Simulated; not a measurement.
# Changing the band bending towards depletion psi

Model: MOS capacitor with interface traps: C-V stretch-out, conductance peak and subthreshold swing. Computed by a small Python program. Command: `OMP_NUM_THREADS=1 python calculate.py 3025305 3025306 out.jsonl mostraps sweep`. One thread of a shared host (Intel(R) Xeon(R) Processor @ 2.30GHz), about 0.02 s of CPU time with the checks.

Energies at the interface are counted from the valence band. psi > 0 means bending towards depletion, so the surface potential is +psi. Boltzmann statistics, full ionisation, no quantum confinement. Traps are neutral when filled up to E_n, with a sharp (zero-temperature) occupation.

Inputs (values chosen for the exercise, modelled on germanium, with an insulator like Al2O3):
```
quantity                           value         unit
gap E_g                            0.648           eV
electron mass m_e                  0.222          m_0
valleys M_c                            4            -
hole mass m_h                      0.328          m_0
dielectric constant eps_s           15.7            -
doping N                         2.2e+16        cm^-3
insulator constant eps_ox           8.79            -
insulator thickness t_ox              44           nm
work-function difference phi_ms     0.74            V
fixed charge N_f                 2.1e+10        cm^-2
trap density D_0                 4.1e+12  cm^-2 eV^-1
neutrality level E_n               0.436           eV
capture cross-section sigma        5e-16         cm^2
temperature T                        300            K
edge density D_1                 6.3e+13  cm^-2 eV^-1
tail width w                         0.1           eV
```

Substrate: p-type. Trap spectrum: U-shaped.

Constants: m_0 = 9.1093837015e-31 kg; k_B = 1.380649e-23 J/K; h = 6.62607015e-34 J s; k_B = 8.617333262e-05 eV/K; eps_0 = 8.8541878128e-12 F/m; e = 1.602176634e-19 C.

Method:
- N_c = 2 M_c (2 pi m_e k_B T/h^2)^(3/2) and N_v = 2 (2 pi m_h k_B T/h^2)^(3/2), masses in units of m_0.
- n_i = sqrt(N_c N_v) exp(-E_g/2 k_B T); E_F = k_B T ln(N_v/N); phi_B = (k_B T/e) ln(N/n_i); L_D = sqrt(eps_s eps_0 k_B T/(e^2 N)); C_ox = eps_ox eps_0/t_ox.
- With u = psi/k_B T and r = (n_i/N)^2: F = sqrt(exp(-u) + u - 1 + r (exp(u) - u - 1)); Q_s = -sign(u) sqrt(2) eps_s eps_0 (k_B T/e) F/L_D; C_s = (eps_s eps_0/(sqrt(2) L_D)) |1 - exp(-u) + r (exp(u) - 1)|/F; at high frequency, below strong inversion, the terms in r are dropped.
- D(E) = D_0 + D_1 [exp(-E/w) + exp(-(E_g - E)/w)].
- E_F at the interface is E_s = E_F + psi; Q_it = -e int from E_n to E_s of D(E) dE; C_it = e D(E_s) (per volt); V_G = phi_ms + psi - (Q_s + Q_it + e N_f)/C_ox.
- C_LF = [1/C_ox + 1/(C_s + C_it)]^-1; C_HF = [1/C_ox + 1/C_s(HF)]^-1; high-low estimate D = [(1/C_LF - 1/C_ox)^-1 - (1/C_HF - 1/C_ox)^-1]/e; stretch-out |dV_G/d psi| = 1 + (C_s + C_it)/C_ox; swing factor at this bending (the subthreshold swing when psi lies between phi_B and 2 phi_B) S = ln(10) (k_B T/e)(1 + (C_s(HF) + C_it)/C_ox).
- v = sqrt(3 k_B T/m) with the majority mass; surface density n_s = N exp(-psi/k_B T); tau = 1/(sigma v n_s); for a continuum of levels G_p/omega = C_it ln(1 + omega^2 tau^2)/(2 omega tau), which peaks at omega tau = 1.98, the frequency 1.98/(2 pi tau); potential fluctuations are left out.

One run for each value; columns: (1) band bending towards depletion psi (V); (2) peak frequency (Hz); (3) C_HF (microF/cm^2); (4) high-low estimate of D (cm^-2 eV^-1); (5) D(E_s) (cm^-2 eV^-1); (6) gate voltage V_G (V):
```
(1)          (2)      (3)         (4)         (5)      (6)
0.06  6.9407e+06  0.10056  1.3438e+13  1.3438e+13  -1.3230
0.10  1.4772e+06  0.08855  1.0939e+13  1.0939e+13  -0.7995
0.15  2.1354e+05  0.07815  9.3447e+12  9.3444e+12  -0.2514
0.19  4.5446e+04  0.07223  9.0417e+12  9.0402e+12   0.1487
0.23  9.6723e+03  0.06764  9.5434e+12  9.5371e+12   0.5490
0.27  2.0585e+03  0.06395  1.0943e+13  1.0916e+13   0.9808
0.32  2.9757e+02  0.06020  1.4405e+13  1.4235e+13   1.6230
```

Describe and explain the trends.

Over the rows, peak frequency (Hz) falls from 6.94e6 to 298 (exponent d ln y / d ln x -3.0 between the first rows and -11 between the last); C_HF (microF/cm^2) falls from 0.101 to 0.0602 (exponent d ln y / d ln x -0.25 between the first rows and -0.36 between the last); high-low estimate of D (cm^-2 eV^-1) goes from 1.34e13 through a minimum among these rows, 9.04e12 at 0.190, to 1.44e13. The peak frequency falls by a decade for every 60 mV of bending, so a window of four decades probes about 0.24 eV of the gap at this temperature. Left out: 0.360, 0.400 (the bending passes strong inversion).

Caution (rows 0.150, 0.190, 0.230, 0.270, 0.320): near and beyond midgap the traps also exchange with the minority band, so this majority-carrier time constant and peak do not apply.

Extremes, crossings and ranges named in words are read from the listed rows.
